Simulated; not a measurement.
# Charge stability of a double quantum dot, constant-interaction model with a charge sensor, step by step

Numbers from a small program (`OMP_NUM_THREADS=1 python calculate.py 2470038 2470039 out.jsonl`; about 0.01 s on one thread of a shared Intel Xeon 2.30GHz). Printed values are rounded.

Capacitance matrix C = [[C1, -Cm], [-Cm, C2]], C1 = G1 + X1 + Cm + L1, C2 = G2 + X2 + Cm + L2. Gate charges n1 = (G1 V1 + X1 V2)/q, n2 = (X2 V1 + G2 V2)/q. The state (N1, N2) has U = (1/2) d^T E d with d = (N1 - n1, N2 - n2) and E = q^2 C^(-1). Leads at 0 V; no tunnel coupling, spin or level spacing. The sensor reads s1 <N1> + s2 <N2>.

Values chosen for this exercise: gate 1 to dot 1 G1 = 6.6 aF; gate 2 to dot 2 G2 = 4.7 aF; gate 2 to dot 1 X1 = 0.59 aF; gate 1 to dot 2 X2 = 0.67 aF; between the dots Cm = 4.3 aF; dot 1 to leads and ground L1 = 28 aF; dot 2 to leads and ground L2 = 19 aF; sensor weight of dot 1 s1 = 0.69; sensor weight of dot 2 s2 = 0.42; temperature T = 0.91 K; voltage of gate 1 V1 = 12.7 mV; voltage of gate 2 V2 = 20.3 mV.

Constants: q = 1.602176634e-19 C, kB = 1.380649e-23 J/K, Vt = kB T/q. Results are converted to the units shown.

## Charging energies and lever arms

E = q^2 C^(-1) holds EC1, EC2 on the diagonal and ECm off it; the lever arms are A = C^(-1) [[G1, X1], [X2, G2]] (row: dot, column: gate).

C (aF):

|  | 1 | 2 |
|---|---|---|
| 1 | 39.49 | -4.3 |
| 2 | -4.3 | 28.67 |

E (meV):

|  | 1 | 2 |
|---|---|---|
| 1 | 4.12453 | 0.61861 |
| 2 | 0.61861 | 5.68112 |

lever arms (eV/V):

|  | 1 | 2 |
|---|---|---|
| 1 | 0.172493 | 0.033335 |
| 2 | 0.049240 | 0.168934 |

gate charges: n1 0.597918, n2 0.648611

ECm is 12.8 % of the geometric mean of EC1 and EC2.

## Energies and occupation of the charge states

U for N1, N2 = 0, 1, 2; p is proportional to exp(-U/kB T), normalised over these nine states.

| state | U (meV) | p |
|---|---|---|
| (0,0) | 2.1722 | 0.000000 |
| (0,1) | 0.9580 | 0.084811 |
| (0,2) | 5.4250 | 0.000000 |
| (1,0) | 1.3671 | 0.000460 |
| (1,1) | 0.7715 | 0.914729 |
| (1,2) | 5.8571 | 0.000000 |
| (2,0) | 4.6865 | 0.000000 |
| (2,1) | 4.7096 | 0.000000 |
| (2,2) | 10.4138 | 0.000000 |

mean charges: <N1> 0.915189, <N2> 0.999540
sensor signal = 1.05129

The ground state is (1,1), 0.186 meV (2.38 kB T) below (0,1).

## Triple points

The states (0,0), (1,0), (0,1) meet where E n = (EC1/2, EC2/2), and (1,1), (1,0), (0,1) where E n = (EC1/2 + ECm, EC2/2 + ECm); the gate voltages follow from n.

gate charges:

|  | n1 | n2 |
|---|---|---|
| electron point | 0.432065 | 0.452953 |
| hole point | 0.567935 | 0.547047 |

gate voltages (mV):

|  | V1 | V2 |
|---|---|---|
| electron point | 9.2258 | 14.1255 |
| hole point | 12.2763 | 16.8982 |

distance between the points = 4.12226 mV

The line between the two points is the (1,0)-(0,1) transition, where an electron moves from dot to dot.
